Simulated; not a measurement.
# Charge stability of a double quantum dot, constant-interaction model with a charge sensor, step by step

Computed by a small program: `OMP_NUM_THREADS=1 python calculate.py 2470129 2470130 out.jsonl`, one thread of a shared Intel Xeon 2.30GHz, about 0.01 s for the whole run. Printed values are rounded.

Capacitance matrix C = [[C1, -Cm], [-Cm, C2]], C1 = G1 + X1 + Cm + L1, C2 = G2 + X2 + Cm + L2. Gate charges n1 = (G1 V1 + X1 V2)/q, n2 = (X2 V1 + G2 V2)/q. The state (N1, N2) has U = (1/2) d^T E d with d = (N1 - n1, N2 - n2) and E = q^2 C^(-1). Leads at 0 V; no tunnel coupling, spin or level spacing. The sensor reads s1 <N1> + s2 <N2>.

Values chosen for this exercise: gate 1 to dot 1 G1 = 11 aF; gate 2 to dot 2 G2 = 12 aF; gate 2 to dot 1 X1 = 2.3 aF; gate 1 to dot 2 X2 = 2.5 aF; between the dots Cm = 15 aF; dot 1 to leads and ground L1 = 62 aF; dot 2 to leads and ground L2 = 57 aF; sensor weight of dot 1 s1 = 0.75; sensor weight of dot 2 s2 = 0.28; temperature T = 1.1 K; voltage of gate 1 V1 = 13.8 mV; voltage of gate 2 V2 = 6.18 mV.

Constants: q = 1.602176634e-19 C, kB = 1.380649e-23 J/K, Vt = kB T/q. Results are converted to the units shown.

## Charging energies and lever arms

E = q^2 C^(-1) holds EC1, EC2 on the diagonal and ECm off it; the lever arms are A = C^(-1) [[G1, X1], [X2, G2]] (row: dot, column: gate).

C (aF):
```
      1     2
1  90.3   -15
2   -15  86.5
```

E (meV):
```
          1         2
1  1.826907  0.316805
2  0.316805  1.907165
```

lever arms (eV/V):
```
           1          2
1  0.1303726  0.0499542
2  0.0515097  0.1473909
```

gate charges: n1 1.036178, n2 0.678202

ECm is 17.0 % of the geometric mean of EC1 and EC2.

## Energies and occupation of the charge states

U for N1, N2 = 0, 1, 2; p is proportional to exp(-U/kB T), normalised over these nine states.

```
state   U (meV)          p
(0,0)  1.641982  0.0000001
(0,1)  0.973855  0.0000930
(0,2)  2.212892  0.0000000
(1,0)  0.447577  0.0239751
(1,1)  0.096254  0.9758577
(1,2)  1.652096  0.0000001
(2,0)  1.080079  0.0000303
(2,1)  1.045561  0.0000437
(2,2)  2.918208  0.0000000
```

mean charges: <N1> 0.9999809, <N2> 0.9759945
sensor signal = 1.023264

The ground state is (1,1), 0.351 meV (3.71 kB T) below (1,0).

## Triple points

The states (0,0), (1,0), (0,1) meet where E n = (EC1/2, EC2/2), and (1,1), (1,0), (0,1) where E n = (EC1/2 + ECm, EC2/2 + ECm); the gate voltages follow from n.

gate charges:
```
                       n1         n2
electron point  0.4255532  0.4293101
hole point      0.5744468  0.5706899
```

gate voltages (mV):
```
                      V1        V2
electron point  5.227505  4.642858
hole point      7.082287  6.144074
```

distance between the points = 2.386182 mV

The line between the two points is the (1,0)-(0,1) transition, where an electron moves from dot to dot.
